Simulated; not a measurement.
Diffusion-limited precipitation (Ham) of oxygen in silicon, with curvature and internal gettering. From critical radius r_c back to interface energy gamma. Computed by a small Python program. Command: `OMP_NUM_THREADS=1 python calculate.py 3029387 3029388 out.jsonl oxyprecip inv`. One thread of a shared host (Intel(R) Xeon(R) Processor @ 2.30GHz), about 0.02 s of CPU time with the checks.

N equal spheres grow from a supersaturated solution; each draws the steady flux of an isolated sphere, and the matrix concentration C falls as they grow.

Inputs (values chosen for the exercise, modelled on interstitial oxygen and iron in Czochralski silicon):
```
quantity,value,unit
oxygen concentration C0,9.7e+17,1/cm^3
solubility prefactor,8e+22,1/cm^3
solubility energy,1.53,eV
diffusion prefactor,0.13,cm^2/s
diffusion energy,2.51,eV
oxygen density in the precipitate C_p,4.6e+22,1/cm^3
temperature T,900,C
```

Constants: k_B = 8.617333262e-05 eV/K; k_B = 1.380649e-23 J/K.

Method. C* and D are prefactor x exp(-energy/(k_B T)); S = C0/C*; capillary length l = 2 gamma/(C_p k_B T); critical radius r_c = l/ln S (strain ignored). Temperatures in kelvin are T(C) + 273.15.

Task: A run gave the result below. Find the interface energy gamma, known to lie between 0.36 and 0.63 J/m^2.

critical radius r_c = 0.3072707 nm

Result:

Each step takes the trial c = (a f_b - b f_a)/(f_b - f_a), f being the result less the target and a, b, c the logarithms of the listed values; c replaces end b, the old b replaces a if the sign of f changed, and otherwise f_a is halved.

Scan of the range:
```
interface energy gamma (J/m^2),critical radius r_c (nm)
0.360,0.253361
0.395,0.277993
0.434,0.305441
0.476,0.335000
0.523,0.368077
0.574,0.403970
0.630,0.443382
```

False position (Illinois rule, in the logarithm of the input) inside the bracket:
```
step,end a,end b,trial,critical radius r_c (nm)
1,0.434000,0.476000,0.436489,0.307192
2,0.476000,0.436489,0.436595,0.307267
3,0.476000,0.436595,0.436604,0.307274
4,0.436595,0.436604,0.436600,0.307271
```

Critical radius r_c rises at every point of a 13-point scan of the range (every second point is shown), so one value fits; it is bracketed by 0.434 and 0.476. The scan shows a pure power law with exponent 1.0000, so scaling from any one row also gives the answer directly. Answer: interface energy gamma = 0.4366 J/m^2.

Caution: a critical radius of a few angstrom is a cluster of a few atoms, where a continuum interface energy is only a guide.
